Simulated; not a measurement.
Hydrogen passivation and dissociation of interface defects with a spread of activation energies. Inputs raised by 5 %, one at a time. Computed by a small Python program. Command: `OMP_NUM_THREADS=1 python calculate.py 3021199 3021200 out.jsonl passivation sens`. One thread of a shared host (Intel(R) Xeon(R) Processor @ 2.30GHz), about 0.01 s of CPU time with the checks.

All defects start passivated and lose hydrogen by HP -> P + H; no hydrogen is supplied. Activation energies are normally distributed.

Inputs (values chosen for the exercise, close to those used for dangling bonds at Si/SiO2):

| quantity | value | unit |
|---|---|---|
| defect density N_0 | 7.8e+11 | cm^-2 |
| mean dissociation energy E_d | 2.62 | eV |
| spread s_d | 0.1 | eV |
| prefactor k_d0 | 4.4e+13 | 1/s |
| anneal temperature T | 540 | K |
| anneal time t | 490 | s |

Ambient: vacuum.

Constants: k_B = 8.617333262e-05 eV/K.

Method. b = k_d0 exp(-E_d/k_B T); the active share of one kind of site is 1 - exp(-b t). Full average: z from -5 to 5 in steps of 0.125 with normalised weights exp(-z^2/2), energy = mean + spread x z.

Runs:

| input moved | from | to | active share | active share, single energy | dissociation rate b (1/s) |
|---|---|---|---|---|---|
| base run | - | - | 7.646e-08 | 7.610e-09 | 1.553e-11 |
| mean dissociation energy E_d (eV) | 2.62 | 2.751 | 4.580e-09 | 4.558e-10 | 9.302e-13 |
| spread s_d (eV) | 0.1 | 0.105 | 9.681e-08 | 7.610e-09 | 1.553e-11 |
| anneal temperature T (K) | 540 | 567 | 9.012e-07 | 1.111e-07 | 2.268e-10 |
| anneal time t (s) | 490 | 514.5 | 8.028e-08 | 7.991e-09 | 1.553e-11 |
| prefactor k_d0 (1/s) | 4.4e+13 | 4.62e+13 | 8.028e-08 | 7.991e-09 | 1.631e-11 |

Exponents ln(y'/y) / ln(x'/x):

| input | active share | active share, single energy | dissociation rate b |
|---|---|---|---|
| mean dissociation energy E_d | -57.699 | -57.700 | -57.700 |
| spread s_d | 4.836 | 0.000 | 0.000 |
| anneal temperature T | 50.562 | 54.952 | 54.952 |
| anneal time t | 1.000 | 1.000 | 0.000 |
| prefactor k_d0 | 1.000 | 1.000 | 1.000 |

Among the inputs moved here: active share answers most in size to mean dissociation energy E_d (exponent -57.699), next to anneal temperature T (+50.562). Its exponent +1.000 in anneal time t: early dissociation, linear in time. Active share, single energy answers most in size to mean dissociation energy E_d (exponent -57.700), next to anneal temperature T (+54.952); its exponent is below 0.0005 for spread s_d. Dissociation rate b answers most in size to mean dissociation energy E_d (exponent -57.700), next to anneal temperature T (+54.952); its exponent is below 0.0005 for spread s_d, anneal time t.
